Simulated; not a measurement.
Inside a calculation: cylindrical quantum wire. Values are carried at full precision from step to step, so a last printed digit may differ when a step is redone from the rounded ones.

With hard walls E = c (x/R)^2/mw, x a zero of J_m: (1,0) 2.404826; (2,0) 5.520078; (1,1) 3.831706; (2,1) 7.015587; (1,2) 5.135622; (2,2) 8.417244; (1,3) 6.380162; (2,3) 9.761023.

Constants: hbar^2/2m0 = 3.80998211 eV angstrom^2.

Inputs chosen for the exercise (near those of a GaAs wire in AlAs, Gamma valley only: the X edge of AlAs, about 0.2 eV up, is left out; the results hold for these values, not for the real material): R = 47 angstrom (radius); mw = 0.0672 m0 (mass inside); V0 = 1.052 eV (barrier height); mb = 0.155 m0 (mass outside); E = 0.0916 eV (trial energy).

## Hard-wall levels

The six lowest of these, with their orbital degeneracy; c = hbar^2/2m0.

Hard walls:
```
state  degeneracy       x  E (eV)
(1,0)           1  2.4048  0.1484
(1,1)           2  3.8317  0.3768
(1,2)           2  5.1356  0.6769
(2,0)           1  5.5201  0.7821
(1,3)           2  6.3802  1.0448
(2,1)           2  7.0156  1.2632
```

The ballistic conductance steps are 2, 4, 4, 2 e^2/h as EF passes the first four edges (spin included, one valley). The real barrier, V0 = 1.052 eV, lies below 1 value at the end of the list.

## The matching condition at a trial energy

A cylinder of radius R, isotropic masses, c = hbar^2/2m0, k = sqrt(mw E/c), kappa = sqrt(mb (V0 - E)/c). State (n, m) is J_m(k r) inside and K_m(kappa r) outside; psi and psi'/m are continuous: (k/mw) J_m'(kR)/J_m(kR) = (kappa/mb) K_m'(kappa R)/K_m(kappa R).

Both sides for the lowest state, with J_0' = -J_1 and K_0' = -K_1.

k R = 1.8892
kappa R = 9.2903
left side = -1.2070 1/angstrom
right side = -1.3422 1/angstrom

The left side falls with E and the right side rises; here the left is the larger, so the level lies above the trial energy.

## Bound levels

All roots below V0 for angular numbers 0 to 3, two each at most; the last column is the ratio to the hard-wall level.

Finite barrier:
```
state  degeneracy  E (eV)     k R  E/E(hard)
(1,0)           1  0.0956  1.9296      0.644
(1,1)           2  0.2450  3.0895      0.650
(1,2)           2  0.4412  4.1461      0.652
(2,0)           1  0.5186  4.4953      0.663
(1,3)           2  0.6771  5.1363      0.648
(2,1)           2  0.8382  5.7149      0.664
```

6 levels of these are bound; the lowest reaches 64 % of its hard-wall value.

## Checks

- Lowest level by radial finite differences against the matching condition, eV: both 0.0956.

Run: a small program, `OMP_NUM_THREADS=1 python calculate.py 1251685 1251686 out.jsonl`; Intel(R) Xeon(R) Processor @ 2.30GHz, one thread, shared host; about 0.03 s of CPU time with all checks.
